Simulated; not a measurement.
Scattering rates of a carrier in a spherical band by Fermi's golden rule: one step, computed by a small program.

For isotropic or elastic processes the rate listed is the momentum relaxation rate; for polar optical scattering the out-scattering rate W and the momentum rate W (1 - (k'/k) <cos>) differ. Transfer to upper valleys is left out, so total rates above their minima (about 0.3 eV in GaAs) are too low.

Task: Polar optical phonons. Parabolic band: E = hbar^2 k^2/(2 m), speed v = hbar k/m, states per spin, volume and energy g(E) = m k/(2 pi^2 hbar^2). Masses are multiplied by m_0 and all formulas are in SI units. Phonon occupation N_q = 1/(exp(hbar w/(k_B T)) - 1). Polar optical, unscreened: W = e^2 w (1/eps_inf - 1/eps_s) m (1 + 2 alpha E') ln|(k + k')/(k - k')| / (4 pi eps_0 hbar^2 k), times N_q for absorption (E' = E + hbar w) and N_q + 1 for emission (E' = E - hbar w > 0), with alpha = 0 for a parabolic band; mean cosine of the angle <cos> = (k^2 + k'^2)/(2 k k') - 1/ln|(k + k')/(k - k')|. Momentum rate of a polar process: W (1 - (k'/k) <cos>).

Inputs (values chosen for the exercise, modelled on Ga2O3):
```
quantity                             value  unit
effective mass m                      0.29   m_0
static permittivity eps_s             10.2     -
high-frequency permittivity eps_inf    3.6     -
optical phonon energy hbar w          43.4   meV
temperature T                          100     K
carrier energy E                        11   meV
```

Crystal: polar. Band: parabolic. Impurity formula: Brooks-Herring. Further scattering: neutral impurities.

Constants: k_B = 8.617333262e-05 eV/K; m_0 = 9.1093837015e-31 kg; e = 1.602176634e-19 C; hbar = 1.054571817e-34 J s; hbar = 6.582119569e-16 eV s; eps_0 = 8.8541878128e-12 F/m.

Give: Polar optical processes at E.

Result:

Polar optical processes at E:
```
process               W (1/s)   <cos>  momentum rate (1/s)
optical absorption  1.422e+12  0.3043            4.596e+11
optical emission            0  0.0000                    0
```

E lies below hbar w, so emission is forbidden. The 1/q^2 coupling favours forward scattering: for absorption <cos> = 0.30 and the momentum rate is 0.32 times W.

The run behind this took 0.01 s of wall time on one thread of Intel Xeon at 2.3 GHz. The host was shared with other jobs.
